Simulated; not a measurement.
Gas equilibrium in the Si-H-Cl system over solid silicon: deposition, etching and selectivity. From one set of inputs to another, one input at a time. Computed by a small Python program. Command: `OMP_NUM_THREADS=1 python calculate.py 3002015 3002016 out.jsonl sicl ladder`. One thread of a shared host (Intel(R) Xeon(R) Processor @ 2.30GHz), about 0.5 s of CPU time with the checks.

Ideal gas over pure silicon; species H2, HCl, SiCl4, SiHCl3, SiH2Cl2, SiCl2; Cl2 and SiH4 are negligible. Pressures in bar.

The inputs printed are set A. Inputs not listed in the table keep their values of set A, so the rows need not describe a real material.

Inputs (values chosen for the exercise, modelled on the Si-H-Cl system): temperature T = 1300 K; pressure p = 0.01 bar; source per H2 in the feed y_s = 0.0014; HCl per H2 in the feed y_h = 0.017; start: log10 p(HCl)/bar = -2; largest number of steps = 60.

Silicon source: SiHCl3.

dH of formation from Si, H2, Cl2 (kJ/mol): HCl -94.38, SiCl4 -656.8, SiHCl3 -500.5, SiH2Cl2 -326.8, SiCl2 -171.9

dS of formation (J/(mol K)): HCl 5.98, SiCl4 -129, SiHCl3 -103, SiH2Cl2 -91.9, SiCl2 36

Constants: R = 8.314462618 J/(mol K).

Method:
- Per H2: Cl = 3 y_s + y_h, H = 2 + 1 y_s + y_h, Si = y_s. Cl/H is conserved; Si/Cl is not.
- K_i = exp[-(dH_i - T dS_i)/(R T)]. Eliminating Cl2 with HCl, a species SiH_a Cl_c has p = K_i K_HCl^(-c) p(HCl)^c p(H2)^((a - c)/2) =: Q_i p(HCl)^c p(H2)^((a - c)/2).
- Two unknowns: for a trial p(HCl), p(H2) follows from the sum of pressures = p; the residual is r = log10[(sum c p)/(2 p(H2) + sum a p)] - log10(Cl/H), the sums running over all species with c chlorine and a hydrogen atoms, HCl included.
- Newton steps in log10 p(HCl) with a backward difference of 1e-6; where no p(H2) fits (a dash) the trial is lowered by 0.5 and later steps stay below it, by halving; the larger root for p(H2) is taken; stop at |r| < 1e-10.
- (Si/Cl) in equilibrium = sum of silicon species/(sum c p). Yield = 1 - (Si/Cl)eq/(Si/Cl)feed: positive for deposition, negative for etching. The feed is at the boundary when y_s/(Cl per H2) equals the equilibrium ratio.

Each row keeps all changes above it:
```
input moved                      from      to  Si/Cl in equilibrium  share of chlorine as HCl  equilibrium yield
set A                               -       -               0.06243                   0.87419            0.05468
temperature T (K)                1300    1360               0.06538                   0.86887            0.00994
source per H2 in the feed y_s  0.0014   0.065               0.23793                   0.51197            0.22400
HCl per H2 in the feed y_h      0.017  0.0023               0.23247                   0.52383            0.29437
pressure p (bar)                 0.01     0.3               0.23593                   0.39767            0.28385
```

Where does the difference come from?

Si/Cl in equilibrium goes from 0.0624 to 0.236, a factor 3.78 in all. The largest single move comes from source per H2 in the feed y_s (a factor 3.64). Share of chlorine as HCl goes from 0.874 to 0.398, a factor 0.455 in all. The largest single move comes from source per H2 in the feed y_s (a factor 0.589). Equilibrium yield goes from 0.0547 to 0.284, a factor 5.19 in all. The largest single move comes from source per H2 in the feed y_s (a factor 22.5), and temperature T works against it (a factor 0.182). The single moves hold for this order of the switches; the total does not depend on the order.

Extremes, crossings and ranges named in words are read from the listed rows.
